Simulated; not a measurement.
Silicon, its oxide and volatile SiO: active and passive oxidation, oxide removal in vacuum and hydrogen: one step, computed by a small program.

Ideal gases, pure solids, standard pressure 1e5 Pa; N_Si = 49.9 atoms/nm^3, N_ox = 22.1 SiO2/nm^3, masses SiO 44.085 u and O2 31.998 u.

Question. Can hydrogen reduce the oxide directly? Si + 2 H2O = SiO2 + 2 H2 is in equilibrium at p(H2O)/p(H2) = exp[(dH - T dS)/(2 R T)].

Inputs (values chosen for the exercise, modelled on the Si-O-H system): dH of Si + 2 H2O -> SiO2 + 2 H2 = -416.3 kJ/mol; dS of Si + 2 H2O -> SiO2 + 2 H2 = -63.1 J/(mol K); temperature T = 1090 K; total pressure p = 5000 Pa.

Ambient: H2O in hydrogen.

critical pressure p_c = 0.001194470 Pa

Constants: R = 8.314462618 J/(mol K).

Give: equilibrium water fraction; p_c over the pressure for direct reduction.

Answer.

equilibrium water fraction = 0.004713 ppm

p_c over the pressure for direct reduction = 50.69

Direct reduction needs under 0.0047 ppm of water, whereas the SiO route tolerates 0.24 ppm: a hydrogen bake cleans through SiO, helped by low total pressure.
